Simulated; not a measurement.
Changing the activity of metal 1 in an alloy: Ellingham lines: oxide stability, oxygen pressures, gas ratios and reactions at interfaces. Computed by a small Python program. Command: `OMP_NUM_THREADS=1 python calculate.py 3016423 3016424 out.jsonl elling sweep`. One thread of a shared host (Intel(R) Xeon(R) Processor @ 2.30GHz), about 0.01 s of CPU time with the checks.

dG = dH - T dS with constant dH and dS, pure solids at unit activity unless said otherwise, pressures in bar. The gas reaction is 2 H2 + O2 -> 2 H2O. Melting, changes of phase, lower oxides and carbides, which would bend or add lines, are left out.

Inputs (values chosen for the exercise, modelled on WO2 (oxide 1) and SiO2 (oxide 2)):
```
quantity                           value       unit
dH of oxide 1                     -587.3  kJ/mol O2
dS of oxide 1                       -168  J/(mol K)
dH of oxide 2                     -901.7  kJ/mol O2
dS of oxide 2                       -171  J/(mol K)
metal atoms per O2 in oxide 1, n       1          -
temperature T                       1075          K
```

Reactions per mole of O2: W + O2 -> oxide 1; Si + O2 -> oxide 2.

Constants: R = 8.314462618 J/(mol K).

Method. dG = dH - T dS; metal and oxide coexist at log10 p(O2) = dG/(R T ln 10). Metal 2 + oxide 1 -> metal 1 + oxide 2 has dG_x = dG_2 - dG_1 per mole of O2 moved. With metal 1 dissolved at activity a the reaction gains n R T ln a; it is at equilibrium for log10 a* = -dG_x/(n R T ln 10). The lines cross at T_x = (dH_2 - dH_1)/(dS_2 - dS_1).

One run for each value:
```
activity of metal 1 in an alloy  dG_x at the activity a (kJ/mol O2)  dG_x, pure metals (kJ/mol O2)
1.00e-08                                                    -475.82                       -311.175
1.00e-07                                                    -455.24                       -311.175
1.00e-06                                                    -434.66                       -311.175
1.00e-05                                                    -414.08                       -311.175
1.00e-04                                                    -393.50                       -311.175
1.00e-03                                                    -372.92                       -311.175
1.00e-02                                                    -352.34                       -311.175
1.00e-01                                                    -331.76                       -311.175
1.00e+00                                                    -311.18                       -311.175
```

Over the rows, dG_x at the activity a (kJ/mol O2) rises from -476 to -311; dG_x, pure metals (kJ/mol O2) does not change. dG_x falls by n R T ln 10 = 20.58 kJ for each decade of dilution; it is negative already for the pure metal.

Extremes, crossings and ranges named in words are read from the listed rows.
